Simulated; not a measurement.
Inputs raised by 10 %, one at a time: gas equilibrium in the Si-H-Cl system over solid silicon: deposition, etching and selectivity. Computed by a small Python program. Command: `OMP_NUM_THREADS=1 python calculate.py 3014014 3014015 out.jsonl sicl sens`. One thread of a shared host (Intel(R) Xeon(R) Processor @ 2.30GHz), about 0.5 s of CPU time with the checks.

Ideal gas over pure silicon; species H2, HCl, SiCl4, SiHCl3, SiH2Cl2, SiCl2; Cl2 and SiH4 are negligible. Pressures in bar.

Inputs (values chosen for the exercise, modelled on the Si-H-Cl system): temperature T = 1510 K; pressure p = 0.1 bar; source per H2 in the feed y_s = 0.042; HCl per H2 in the feed y_h = 0; start: log10 p(HCl)/bar = -3; largest number of steps = 60.

Silicon source: SiCl4.

dH of formation from Si, H2, Cl2 (kJ/mol): HCl -94.94, SiCl4 -658.3, SiHCl3 -496.6, SiH2Cl2 -324.5, SiCl2 -170.3

dS of formation (J/(mol K)): HCl 6.07, SiCl4 -124, SiHCl3 -104, SiH2Cl2 -91, SiCl2 35.2

Constants: R = 8.314462618 J/(mol K).

Method:
- Per H2: Cl = 4 y_s + y_h, H = 2 + y_h, Si = y_s. Cl/H is conserved; Si/Cl is not.
- K_i = exp[-(dH_i - T dS_i)/(R T)]. Eliminating Cl2 with HCl, a species SiH_a Cl_c has p = K_i K_HCl^(-c) p(HCl)^c p(H2)^((a - c)/2) =: Q_i p(HCl)^c p(H2)^((a - c)/2).
- Two unknowns: for a trial p(HCl), p(H2) follows from the sum of pressures = p; the residual is r = log10[(sum c p)/(2 p(H2) + sum a p)] - log10(Cl/H), the sums running over all species with c chlorine and a hydrogen atoms, HCl included.
- Newton steps in log10 p(HCl) with a backward difference of 1e-6; where no p(H2) fits (a dash) the trial is lowered by 0.5 and later steps stay below it, by halving; the larger root for p(H2) is taken; stop at |r| < 1e-10.
- (Si/Cl) in equilibrium = sum of silicon species/(sum c p). Yield = 1 - (Si/Cl)eq/(Si/Cl)feed: positive for deposition, negative for etching. The feed is at the boundary when y_s/(Cl per H2) equals the equilibrium ratio.

Runs:
```
input moved                     from      to  Si/Cl in equilibrium  share of chlorine as HCl
base run                           -       -               0.20616                   0.57491
temperature T (K)               1510    1661               0.21796                   0.56216
pressure p (bar)                 0.1    0.11               0.20619                   0.57367
source per H2 in the feed y_s  0.042  0.0462               0.21428                   0.55682
```

Exponents ln(y'/y) / ln(x'/x):
```
input                          Si/Cl in equilibrium  share of chlorine as HCl
temperature T                                 0.584                    -0.235
pressure p                                    0.002                    -0.023
source per H2 in the feed y_s                 0.405                    -0.335
```

Among the inputs moved here: Si/Cl in equilibrium answers most in size to temperature T (exponent +0.584), next to source per H2 in the feed y_s (+0.405). Share of chlorine as HCl answers most in size to source per H2 in the feed y_s (exponent -0.335), next to temperature T (-0.235).
